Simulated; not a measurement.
# Interface traps by the conductance method, one level: effects of single changes

MOS capacitor on an n-type substrate; psi is the band bending, negative in depletion; only majority carriers are counted. The traps exchange electrons with the conduction band; their admittance lies in parallel with Cd, and that pair in series with Cox and Rs. w = 2 pi f.

Parameters, values chosen for the exercise; band and dielectric values close to those of silicon: temperature T = 250 K; relative permittivity eps_r = 11.7; donor density Nd = 1.4e17 cm^-3; equivalent oxide thickness EOT = 10 nm; band bending psi ps = -0.278 V; capture cross-section for electrons sn = 7e-16 cm^2; thermal velocity vth = 2.2e7 cm/s; density of the level Nt = 3.1e11 cm^-2; series resistance times area Rs = 0 ohm cm^2; occupation of the level at this bias ft = 0.29.

Constants: q = 1.602176634e-19 C, kB = 1.380649e-23 J/K, Vt = kB T/q, eps0 = 8.8541878128e-14 F/cm where lengths are in cm. Results are converted to the units shown.

Each table varies one quantity; the others keep the values above.

## Sensitivity to the trap density

At the peak frequency, f = 2943.3 Hz. Cox = 3.9 eps0/EOT, LD = sqrt(eps0 eps_r Vt/(q Nd)), u = psi/Vt, Cd = (eps0 eps_r/(sqrt(2) LD)) |exp(u) - 1|/sqrt(exp(u) - u - 1); ns = Nd exp(u); tau = ft/(sn vth ns), Cit = q Nt ft (1 - ft)/Vt. With x = w tau: Gp/w = Cit x/(1 + x^2), Cp = Cd + Cit/(1 + x^2). Z = Rs + 1/(i w Cox) + 1/(Gp + i w Cp); the bridge reads 1/Z = Gm + i w Cm. Ignoring Rs: Gp/w = w Cox^2 Gm/[Gm^2 + w^2 (Cox - Cm)^2].

Sensitivity to the trap density:
```
Nt (cm^-2)   Cit/Cox  Gp/w (nF/cm^2)  Cm (nF/cm^2)  Gm/w (nF/cm^2)
9e9         0.039910          6.8907        134.32          2.5731
2.8e10       0.12416          21.438        139.86          7.5991
8.6e10       0.38136          65.845        156.33          19.942
2.7e11        1.1973          206.72        200.03          39.265
8.2e11        3.6363          627.82        266.78          41.574
2.5e12        11.086          1914.1        315.16          23.347
7.8e12        34.589          5972.0        335.37          9.0937
```

Gp/w is proportional to Nt, while the reading Gm/w goes from 2.57 through a maximum of 41.6 (at Nt = 8.2e11 among the rows listed) to 9.09 nF/cm^2, as Nt^(0.95) between the first two rows and Nt^(-0.83) between the last two. Once Cit exceeds Cox the oxide limits the signal, and the extraction rests on the small difference Cox - Cm.

## Admittance against frequency

Same model as above.

Admittance against frequency:
```
f (Hz)        x  Gp/w (nF/cm^2)  Cp (nF/cm^2)  Cm (nF/cm^2)  Gm/w (nF/cm^2)  extracted Gp/w (nF/cm^2)
64      0.02174           10.32         687.3         229.9           1.154                     10.32
130     0.04417           20.93         686.6         229.8           2.342                     20.93
270     0.09173           43.18         683.6         229.6           4.855                     43.18
570      0.1937           88.61         670.4         228.8           10.16                     88.61
1200     0.4077           166.0         619.9         225.3           20.63                     166.0
2400     0.8154           232.5         498.0         213.9           36.23                     232.5
5000      1.699           207.5         335.0         185.0           48.91                     207.5
10000     3.398           128.6         250.7         154.1           41.24                     128.6
22000     7.475           62.39         221.2         137.4           22.90                     62.39
45000     15.29           30.92         214.9         133.1           11.71                     30.92
92000     31.26           15.17         213.3         132.0           5.792                     15.17
1.9e5     64.55           7.352         213.0         131.8           2.812                     7.352
```

What does the table show?

Gp/w goes from 10.3 through a maximum of 232 (at f = 2400 Hz among the rows listed) to 7.35 nF/cm^2; the exact peak is 237 nF/cm^2 at 2940 Hz. Cp falls from 687 towards Cd = 213 nF/cm^2 as the traps cease to follow. Among the rows the measured Gm/w is largest at 5000 Hz, above the peak of Gp/w, because Cox in series shortens the time constant.

A small program, `OMP_NUM_THREADS=1 python calculate.py 2030003 2030004 out.jsonl`; Intel Xeon 2.30GHz, shared host, one thread, about 0.01 s.

Run time: the run behind this took under 0.01 s of wall time on one thread of Intel Xeon at 2.3 GHz. The machine was shared with other jobs.
